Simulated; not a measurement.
Inputs raised by 5 %, one at a time: dopants and charged point defects at anneal temperature: Fermi-level effect, clustering and pairing. Computed by a small Python program. Command: `OMP_NUM_THREADS=1 python calculate.py 3005334 3005335 out.jsonl pairing sens`. One thread of a shared host (Intel(R) Xeon(R) Processor @ 2.30GHz), about 0.01 s of CPU time with the checks.

Boltzmann statistics and full ionisation of active dopants. Energies are counted from the valence band; the defect (a vacancy or self-interstitial) has five charge states, with all degeneracy factors one.

Inputs (values chosen for the exercise, with bands modelled on GaAs): gap at 0 K E_g0 = 1.5 eV; Varshni alpha = 0.000549 eV/K; Varshni beta = 204 K; electron mass m_e = 0.0682 m_0; valleys M_c = 1; hole mass m_h = 0.514 m_0; anneal temperature T = 1020 K; total dopant density N = 2.3e+20 cm^-3; formation enthalpy of the neutral defect H_f = 3.55 eV; formation entropy S_f = 9.2 k_B; site density N_s = 4.9e+22 cm^-3; intrinsic dopant diffusivity D_i = 1e-13 cm^2/s; anneal time t = 30 s.

Dopant: donor. Second part: pairing with a mobile impurity.

defect levels as fractions of E_g(T): (2+/+), (+/0), (0/-), (-/2-): [0.06, 0.06, 0.53, 0.65]

Constants: m_0 = 9.1093837015e-31 kg; k_B = 1.380649e-23 J/K; h = 6.62607015e-34 J s; k_B = 8.617333262e-05 eV/K.

Method:
- E_g = E_g0 - alpha T^2/(T + beta).
- N_c = 2 M_c (2 pi m_e k_B T/h^2)^(3/2) and N_v = 2 (2 pi m_h k_B T/h^2)^(3/2), masses in units of m_0.
- n_i = sqrt(N_c N_v) exp(-E_g/2 k_B T); E_i = E_g/2 + (k_B T/2) ln(N_v/N_c).
- No clustering: A = N.
- n = A/2 + sqrt(A^2/4 + n_i^2) for an active density A.
- chi = n/n_i (for acceptors n_i/p); E_F = E_i + k_B T ln chi; field enhancement h = 1 + A/sqrt(A^2 + 4 n_i^2).
- C_0 = N_s exp(S_f/k_B) exp(-H_f/k_B T). Ratios to the neutral state at E_F = E_i: r_+ = exp((E(+/0) - E_i)/k_B T), r_2+ = r_+ exp((E(2+/+) - E_i)/k_B T), r_- = exp((E_i - E(0/-))/k_B T), r_2- = r_- exp((E_i - E(-/2-))/k_B T); at other E_F state q scales as chi^(-q). The enhancement is sum r_q chi^(-q)/sum r_q. The charge on the defects is left out of neutrality.
- If every charge state of the defect carries the dopant equally well, D = D_i x enhancement x h x (active share A/N, a rough stand-in that overstates the dA/dN which immobile clusters call for), D_i being an input held fixed when T or H_f is moved; diffusion length 2 sqrt(D t).

Runs:
```
input moved                                           from         to  active density A (cm^-3)  enhancement over intrinsic      D/D_i  diffusion length (nm)
base run                                                 -          -                 2.300e+20                   1.548e+07  3.096e+07              1.928e+05
total dopant density N (cm^-3)                     2.3e+20  2.415e+20                 2.415e+20                   1.707e+07  3.414e+07              2.024e+05
formation enthalpy of the neutral defect H_f (eV)     3.55     3.7275                 2.300e+20                   1.548e+07  3.096e+07              1.928e+05
gap at 0 K E_g0 (eV)                                   1.5      1.575                 2.300e+20                   3.334e+07  6.668e+07              2.829e+05
intrinsic dopant diffusivity D_i (cm^2/s)            1e-13   1.05e-13                 2.300e+20                   1.548e+07  3.096e+07              1.975e+05
anneal time t (s)                                       30       31.5                 2.300e+20                   1.548e+07  3.096e+07              1.975e+05
```

Exponents ln(y'/y) / ln(x'/x):
```
input                                         active density A  enhancement over intrinsic   D/D_i  diffusion length
total dopant density N                                       1                       2.000   2.000             1.000
formation enthalpy of the neutral defect H_f                 0                       0.000   0.000             0.000
gap at 0 K E_g0                                              0                      15.721  15.721             7.861
intrinsic dopant diffusivity D_i                             0                       0.000   0.000             0.500
anneal time t                                                0                       0.000   0.000             0.500
```

Among the inputs moved here: active density A answers most in size to total dopant density N (exponent +1.000); its exponent is below 0.0005 for formation enthalpy of the neutral defect H_f, gap at 0 K E_g0, intrinsic dopant diffusivity D_i, anneal time t. Its exponent +1.000 in total dopant density N: no clustering. Enhancement over intrinsic answers most in size to gap at 0 K E_g0 (exponent +15.721), next to total dopant density N (+2.000); its exponent is below 0.0005 for formation enthalpy of the neutral defect H_f, intrinsic dopant diffusivity D_i, anneal time t. D/D_i answers most in size to gap at 0 K E_g0 (exponent +15.721), next to total dopant density N (+2.000); its exponent is below 0.0005 for formation enthalpy of the neutral defect H_f, intrinsic dopant diffusivity D_i, anneal time t. Diffusion length answers most in size to gap at 0 K E_g0 (exponent +7.861), next to total dopant density N (+1.000); its exponent is below 0.0005 for formation enthalpy of the neutral defect H_f. Its exponent +0.500 in intrinsic dopant diffusivity D_i: diffusion, sqrt(D t). Its exponent +0.500 in anneal time t: diffusion, sqrt(D t).

Caution (all rows): the carrier density exceeds the effective density of states, where Boltzmann statistics understate the shift of E_F and so the density of charged defects (gap narrowing, also left out, works the other way). Caution (all rows): so large an enhancement assumes that highly charged defects carry the dopant as well as neutral ones; measured enhancements are far smaller.
